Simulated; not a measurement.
Inside a calculation: virtual-crystal alloy A(1-x)B(x) in sp3s* tight binding. Values are carried at full precision from step to step, so a last printed digit may differ when a step is redone from the rounded ones.

Virtual crystal: a(x) = (1 - x) aA + x aB (Vegard); the six levels are averaged linearly; the seven couplings follow Harrison's rule, V(x) a(x)^2 = (1 - x) V_A aA^2 + x V_B aB^2. No spin-orbit coupling and no disorder. Gaps are measured from the top of the valence band at Gamma; the Delta value is the minimum on (kx,0,0) for kx from 0.5 to 1.

Parameters, chosen for this exercise (A near a published set for InAs, B for GaAs; such sets place X and L only to about 0.5 eV; not measured data): aA = 6.064 angstrom (lattice constant of A); aB = 5.648 angstrom (of B); pA = (-9.507, 0.911, -2.716, 3.71, 7.423, 6.754, -5.618, 1.84, 4.461, 3.026, 5.424, 3.382, 3.911) eV (order Esa, Epa, Esc, Epc, Exa, Exc, Vss, Vxx, Vxy, Vsapc, Vscpa, Vxapc, Vpaxc); pB = (-8.323, 1.041, -2.657, 3.667, 8.579, 6.741, -6.468, 1.954, 5.065, 4.467, 5.77, 4.847, 4.811) eV (the same for B); x = 0.67 (fraction of B).

## Parameters of the alloy

Form a(x) and the thirteen parameters.

a(x) = 5.7853 angstrom

parameters (eV): Esa -8.7137, Epa 0.9981, Esc -2.6765, Epc 3.6812, Exa 8.1975, Exc 6.7453, Vss -6.1672, Vxx 1.9149, Vxy 4.8518, Vsapc 3.9497, Vscpa 5.6511, Vxapc 4.3214, Vpaxc 4.4902

Against a plain linear average the 1/a^2 rule changes Vss by +20.3 meV and Vxy by -13.9 meV.

## Levels at Gamma

The parameters stand in the order Esa, Epa, Esc, Epc, Exa, Exc, Vss, Vxx, Vxy, Vsapc, Vscpa, Vxapc, Vpaxc. At k = 0 the s levels are the roots of [[Esa, Vss], [Vss, Esc]] and the p levels those of [[Epa, Vxx], [Vxx, Epc]]; the direct gap runs from the lower p root to the lower of the two upper roots.

s roots (eV): [-12.5614, 1.1712]

p roots (eV): [0.0016, 4.6777]

direct gap = 1.1697 eV

The lowest empty level at Gamma is s-like.

## The Hamiltonian at L

sp3s* tight binding, nearest neighbours only: anion (a) at 0, cation (c) at a/4 (1,1,1), orbitals s, px, py, pz, s* on each; k in units of 2 pi/a. With phases e_j = exp(i (pi/2) k.n_j) for n = (1,1,1), (1,-1,-1), (-1,1,-1), (-1,-1,1): g0 = (e1+e2+e3+e4)/4, g1 = (e1+e2-e3-e4)/4, g2 = (e1-e2+e3-e4)/4, g3 = (e1-e2-e3+e4)/4. The diagonal holds the levels Esa, Epa, Exa (s*) and Esc, Epc, Exc. Anion-cation block: <sa|sc> = Vss g0; <sa|xc> = Vsapc g1; <xa|sc> = -Vscpa g1; <xa|xc> = Vxx g0; <xa|yc> = <ya|xc> = Vxy g3, <xa|zc> = <za|xc> = Vxy g2, <ya|zc> = <za|yc> = Vxy g1; <s*a|xc> = Vxapc g1; <xa|s*c> = -Vpaxc g1; y and z take g2 and g3 in place of g1; s-s* and s*-s* vanish.

k = (1/2,1/2,1/2); parameters in the order Esa, Epa, Esc, Epc, Exa, Exc, Vss, Vxx, Vxy, Vsapc, Vscpa, Vxapc, Vpaxc.

g0, g1, g2, g3: [0.3536-0.3536i, -0.3536+0.3536i, -0.3536+0.3536i, -0.3536+0.3536i]

H (eV), rows sa, xa, ya, za, s*a, sc, xc, yc, zc, s*c and columns alike:
```
[[-8.7137, 0, 0, 0, 0, -2.1804+2.1804i, -1.3964+1.3964i, -1.3964+1.3964i, -1.3964+1.3964i, 0],
 [0, 0.9981, 0, 0, 0, 1.9980-1.9980i, 0.6770-0.6770i, -1.7154+1.7154i, -1.7154+1.7154i, 1.5875-1.5875i],
 [0, 0, 0.9981, 0, 0, 1.9980-1.9980i, -1.7154+1.7154i, 0.6770-0.6770i, -1.7154+1.7154i, 1.5875-1.5875i],
 [0, 0, 0, 0.9981, 0, 1.9980-1.9980i, -1.7154+1.7154i, -1.7154+1.7154i, 0.6770-0.6770i, 1.5875-1.5875i],
 [0, 0, 0, 0, 8.1975, 0, -1.5278+1.5278i, -1.5278+1.5278i, -1.5278+1.5278i, 0],
 [-2.1804-2.1804i, 1.9980+1.9980i, 1.9980+1.9980i, 1.9980+1.9980i, 0, -2.6765, 0, 0, 0, 0],
 [-1.3964-1.3964i, 0.6770+0.6770i, -1.7154-1.7154i, -1.7154-1.7154i, -1.5278-1.5278i, 0, 3.6812, 0, 0, 0],
 [-1.3964-1.3964i, -1.7154-1.7154i, 0.6770+0.6770i, -1.7154-1.7154i, -1.5278-1.5278i, 0, 0, 3.6812, 0, 0],
 [-1.3964-1.3964i, -1.7154-1.7154i, -1.7154-1.7154i, 0.6770+0.6770i, -1.5278-1.5278i, 0, 0, 0, 3.6812, 0],
 [0, 1.5875+1.5875i, 1.5875+1.5875i, 1.5875+1.5875i, 0, 0, 0, 0, 0, 6.7453]]
```

## Levels at L

Diagonalise H; four bands are filled. The top of the valence band is the lower p root at Gamma.

levels (eV): [-10.8395, -6.7046, -1.3000, -1.3000, 1.5510, 3.9139, 5.9793, 5.9793, 8.9711, 11.3399]

gap from the valence top to L = 1.5494 eV

## The three valleys

The same at Gamma, along Delta and at L.

gaps (eV): Gamma 1.1697, Delta 2.0747, L 1.5494

position of the Delta minimum = 1.000 2 pi/a

In this model the alloy is direct, with its lowest valley at Gamma and the next 380 meV above. The bowing from disorder and bond relaxation, left out here, lowers real gaps, by tenths of an eV in badly matched pairs.

## Checks

- Direct gap from the blocks against the full matrix: both 1.16968.

A small program: `OMP_NUM_THREADS=1 python calculate.py 1482184 1482185 out.jsonl`; about 0.06 s, one thread, shared Intel(R) Xeon(R) Processor @ 2.30GHz.

The run behind this took 0.04 s of wall time on one thread of Intel Xeon at 2.3 GHz. The host was shared with other jobs, which can slow a run.
